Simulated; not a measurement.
Virtual-crystal alloy A(1-x)B(x) in sp3s* tight binding, step by step. Values are carried at full precision from step to step, so a last printed digit may differ when a step is redone from the rounded ones.

Virtual crystal: a(x) = (1 - x) aA + x aB (Vegard); the six levels are averaged linearly; the seven couplings follow Harrison's rule, V(x) a(x)^2 = (1 - x) V_A aA^2 + x V_B aB^2. No spin-orbit coupling and no disorder. Gaps are measured from the top of the valence band at Gamma; the Delta value is the minimum on (kx,0,0) for kx from 0.5 to 1.

Parameters, chosen for this exercise (A near a published set for GaAs, B for GaP; such sets place X and L only to about 0.5 eV; shifted at random, so the results belong to these values and not to a real crystal):

| symbol | value | unit | meaning |
|---|---|---|---|
| aA | 5.653 | angstrom | lattice constant of A |
| aB | 5.455 | angstrom | of B |
| pA | (-8.352, 1.042, -2.648, 3.666, 8.598, 6.719, -6.431, 1.951, 5.071, 4.493, 5.8, 4.838, 4.811) | eV | order Esa, Epa, Esc, Epc, Exa, Exc, Vss, Vxx, Vxy, Vsapc, Vscpa, Vxapc, Vpaxc |
| pB | (-8.091, 1.124, -2.193, 4.119, 8.515, 7.212, -7.47, 2.153, 5.137, 4.26, 6.336, 4.668, 5.104) | eV | the same for B |
| x | 0.4 |  | fraction of B |

## Parameters of the alloy

Form a(x) and the thirteen parameters.

a(x) = 5.5738 angstrom

parameters (eV): Esa -8.2476, Epa 1.0748, Esc -2.4660, Epc 3.8472, Exa 8.5648, Exc 6.9162, Vss -6.8310, Vxx 2.0290, Vxy 5.0978, Vsapc 4.4051, Vscpa 6.0071, Vxapc 4.7743, Vpaxc 4.9247

Against a plain linear average the 1/a^2 rule changes Vss by +15.6 meV and Vxy by +0.4 meV.

## Levels at Gamma

The parameters stand in the order Esa, Epa, Esc, Epc, Exa, Exc, Vss, Vxx, Vxy, Vsapc, Vscpa, Vxapc, Vpaxc. At k = 0 the s levels are the roots of [[Esa, Vss], [Vss, Esc]] and the p levels those of [[Epa, Vxx], [Vxx, Epc]]; the direct gap runs from the lower p root to the lower of the two upper roots.

s roots (eV): -12.7743  2.0607

p roots (eV): 0.0037  4.9183

direct gap = 2.0570 eV

The lowest empty level at Gamma is s-like.

## The Hamiltonian at L

sp3s* tight binding, nearest neighbours only: anion (a) at 0, cation (c) at a/4 (1,1,1), orbitals s, px, py, pz, s* on each; k in units of 2 pi/a. With phases e_j = exp(i (pi/2) k.n_j) for n = (1,1,1), (1,-1,-1), (-1,1,-1), (-1,-1,1): g0 = (e1+e2+e3+e4)/4, g1 = (e1+e2-e3-e4)/4, g2 = (e1-e2+e3-e4)/4, g3 = (e1-e2-e3+e4)/4. The diagonal holds the levels Esa, Epa, Exa (s*) and Esc, Epc, Exc. Anion-cation block: <sa|sc> = Vss g0; <sa|xc> = Vsapc g1; <xa|sc> = -Vscpa g1; <xa|xc> = Vxx g0; <xa|yc> = <ya|xc> = Vxy g3, <xa|zc> = <za|xc> = Vxy g2, <ya|zc> = <za|yc> = Vxy g1; <s*a|xc> = Vxapc g1; <xa|s*c> = -Vpaxc g1; y and z take g2 and g3 in place of g1; s-s* and s*-s* vanish.

k = (1/2,1/2,1/2); parameters in the order Esa, Epa, Esc, Epc, Exa, Exc, Vss, Vxx, Vxy, Vsapc, Vscpa, Vxapc, Vpaxc.

g0, g1, g2, g3: 0.3536-0.3536i  -0.3536+0.3536i  -0.3536+0.3536i  -0.3536+0.3536i

H (eV):
```
                  sa               xa               ya               za              s*a               sc
sa           -8.2476                0                0                0                0  -2.4151+2.4151i
xa                 0           1.0748                0                0                0   2.1238-2.1238i
ya                 0                0           1.0748                0                0   2.1238-2.1238i
za                 0                0                0           1.0748                0   2.1238-2.1238i
s*a                0                0                0                0           8.5648                0
sc   -2.4151-2.4151i   2.1238+2.1238i   2.1238+2.1238i   2.1238+2.1238i                0          -2.4660
xc   -1.5574-1.5574i   0.7174+0.7174i  -1.8024-1.8024i  -1.8024-1.8024i  -1.6880-1.6880i                0
yc   -1.5574-1.5574i  -1.8024-1.8024i   0.7174+0.7174i  -1.8024-1.8024i  -1.6880-1.6880i                0
zc   -1.5574-1.5574i  -1.8024-1.8024i  -1.8024-1.8024i   0.7174+0.7174i  -1.6880-1.6880i                0
s*c                0   1.7411+1.7411i   1.7411+1.7411i   1.7411+1.7411i                0                0

                  xc               yc               zc             s*c
sa   -1.5574+1.5574i  -1.5574+1.5574i  -1.5574+1.5574i               0
xa    0.7174-0.7174i  -1.8024+1.8024i  -1.8024+1.8024i  1.7411-1.7411i
ya   -1.8024+1.8024i   0.7174-0.7174i  -1.8024+1.8024i  1.7411-1.7411i
za   -1.8024+1.8024i  -1.8024+1.8024i   0.7174-0.7174i  1.7411-1.7411i
s*a  -1.6880+1.6880i  -1.6880+1.6880i  -1.6880+1.6880i               0
sc                 0                0                0               0
xc            3.8472                0                0               0
yc                 0           3.8472                0               0
zc                 0                0           3.8472               0
s*c                0                0                0          6.9162
```

## Levels at L

Diagonalise H; four bands are filled. The top of the valence band is the lower p root at Gamma.

levels (eV): -10.8459  -6.9562  -1.3625  -1.3625  1.9764  3.9281  6.2845  6.2845  9.4943  12.0927

gap from the valence top to L = 1.9727 eV

## The three valleys

The same at Gamma, along Delta and at L.

gaps (eV): Gamma 2.0570, Delta 2.1521, L 1.9727

position of the Delta minimum = 1.000 2 pi/a

In this model the alloy is indirect, with its lowest valley at L and the next 84 meV above. So small a spacing lies within the error of the model, so its order says little about the real alloy. The bowing from disorder and bond relaxation, left out here, lowers real gaps, by tenths of an eV in badly matched pairs.

## Checks

- Direct gap from the blocks against the full matrix: both 2.05702.

Run: a small program, `OMP_NUM_THREADS=1 python calculate.py 1452877 1452878 out.jsonl`; Intel(R) Xeon(R) Processor @ 2.30GHz, one thread, shared host; about 0.09 s of CPU time with all checks.
